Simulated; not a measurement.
# From one set of inputs to another, one input at a time

Model: MOS capacitor with interface traps: C-V stretch-out, conductance peak and subthreshold swing. Computed by a small Python program. Command: `OMP_NUM_THREADS=1 python calculate.py 3020796 3020797 out.jsonl mostraps ladder`. One thread of a shared host (Intel(R) Xeon(R) Processor @ 2.30GHz), about 0.02 s of CPU time with the checks.

Energies at the interface are counted from the valence band. psi > 0 means bending towards depletion, so the surface potential is -psi. Boltzmann statistics, full ionisation, no quantum confinement. Traps are neutral when filled up to E_n, with a sharp (zero-temperature) occupation.

The inputs printed are set A. Set A is modelled on silicon, with an insulator like HfO2; the values taken over come from a set modelled on GaN, with an insulator like HfO2. Inputs not listed in the table keep their values of set A, so the rows need not describe a real material.

Inputs (values chosen for the exercise, modelled on silicon, with an insulator like HfO2):

| quantity | value | unit |
|---|---|---|
| gap E_g | 1.11 | eV |
| electron mass m_e | 0.33 | m_0 |
| valleys M_c | 6 | - |
| hole mass m_h | 0.804 | m_0 |
| dielectric constant eps_s | 11.8 | - |
| doping N | 2.2e+16 | cm^-3 |
| insulator constant eps_ox | 21.2 | - |
| insulator thickness t_ox | 13 | nm |
| work-function difference phi_ms | 0.24 | V |
| fixed charge N_f | 2.5e+11 | cm^-2 |
| trap density D_0 | 9e+11 | cm^-2 eV^-1 |
| neutrality level E_n | 0.501 | eV |
| capture cross-section sigma | 1e-17 | cm^2 |
| band bending towards depletion psi | 0.58 | V |
| temperature T | 200 | K |
| edge density D_1 | 1e+13 | cm^-2 eV^-1 |
| tail width w | 0.14 | eV |

Substrate: n-type. Trap spectrum: U-shaped.

Constants: m_0 = 9.1093837015e-31 kg; k_B = 1.380649e-23 J/K; h = 6.62607015e-34 J s; k_B = 8.617333262e-05 eV/K; eps_0 = 8.8541878128e-12 F/m; e = 1.602176634e-19 C.

Method:
- N_c = 2 M_c (2 pi m_e k_B T/h^2)^(3/2) and N_v = 2 (2 pi m_h k_B T/h^2)^(3/2), masses in units of m_0.
- n_i = sqrt(N_c N_v) exp(-E_g/2 k_B T); E_F = E_g - k_B T ln(N_c/N); phi_B = (k_B T/e) ln(N/n_i); L_D = sqrt(eps_s eps_0 k_B T/(e^2 N)); C_ox = eps_ox eps_0/t_ox.
- With u = psi/k_B T and r = (n_i/N)^2: F = sqrt(exp(-u) + u - 1 + r (exp(u) - u - 1)); Q_s = +sign(u) sqrt(2) eps_s eps_0 (k_B T/e) F/L_D; C_s = (eps_s eps_0/(sqrt(2) L_D)) |1 - exp(-u) + r (exp(u) - 1)|/F; at high frequency, below strong inversion, the terms in r are dropped.
- D(E) = D_0 + D_1 [exp(-E/w) + exp(-(E_g - E)/w)].
- E_F at the interface is E_s = E_F - psi; Q_it = -e int from E_n to E_s of D(E) dE; C_it = e D(E_s) (per volt); V_G = phi_ms - psi - (Q_s + Q_it + e N_f)/C_ox.
- C_LF = [1/C_ox + 1/(C_s + C_it)]^-1; C_HF = [1/C_ox + 1/C_s(HF)]^-1; high-low estimate D = [(1/C_LF - 1/C_ox)^-1 - (1/C_HF - 1/C_ox)^-1]/e; stretch-out |dV_G/d psi| = 1 + (C_s + C_it)/C_ox; swing factor at this bending (the subthreshold swing when psi lies between phi_B and 2 phi_B) S = ln(10) (k_B T/e)(1 + (C_s(HF) + C_it)/C_ox).
- v = sqrt(3 k_B T/m) with the majority mass; surface density n_s = N exp(-psi/k_B T); tau = 1/(sigma v n_s); for a continuum of levels G_p/omega = C_it ln(1 + omega^2 tau^2)/(2 omega tau), which peaks at omega tau = 1.98, the frequency 1.98/(2 pi tau); potential fluctuations are left out.

Each row keeps all changes above it:

| input moved | from | to | swing factor S (mV/decade) | C_HF (microF/cm^2) | peak frequency (Hz) |
|---|---|---|---|---|---|
| set A | - | - | 47.77 | 0.05502 | 2.790e-09 |
| trap density D_0 (cm^-2 eV^-1) | 9e+11 | 1.3e+11 | 44.38 | 0.05502 | 2.790e-09 |
| fixed charge N_f (cm^-2) | 2.5e+11 | -5.4e+10 | 44.38 | 0.05502 | 2.790e-09 |
| temperature T (K) | 200 | 300 | 68.67 | 0.05543 | 2.544e-04 |
| capture cross-section sigma (cm^2) | 1e-17 | 7e-17 | 68.67 | 0.05543 | 1.781e-03 |
| doping N (cm^-3) | 2.2e+16 | 4.9e+15 | 69.15 | 0.02670 | 3.966e-04 |
| edge density D_1 (cm^-2 eV^-1) | 1e+13 | 1.1e+12 | 62.35 | 0.02670 | 3.966e-04 |
| insulator thickness t_ox (nm) | 13 | 24 | 64.73 | 0.02629 | 3.966e-04 |

Where does the difference come from?

Swing factor S goes from 47.8 to 64.7, a factor 1.36 in all. The largest single move comes from temperature T (a factor 1.55), and edge density D_1 works against it (a factor 0.902). C_HF goes from 0.0550 to 0.0263, a factor 0.478 in all. The largest single move comes from doping N (a factor 0.482). Peak frequency goes from 2.79e-9 to 3.97e-4, a factor 142000 in all. The largest single move comes from temperature T (a factor 91200), and doping N works against it (a factor 0.223). The single moves hold for this order of the switches; the total does not depend on the order.

Caution (rows set A, trap density D_0, fixed charge N_f): traps deeper than about 24 k_B T and minority carriers reach equilibrium slowly or not at all, so the charges here are limits for very slow sweeps. Caution (all rows): near and beyond midgap the traps also exchange with the minority band, so this majority-carrier time constant and peak do not apply.

Extremes, crossings and ranges named in words are read from the listed rows.
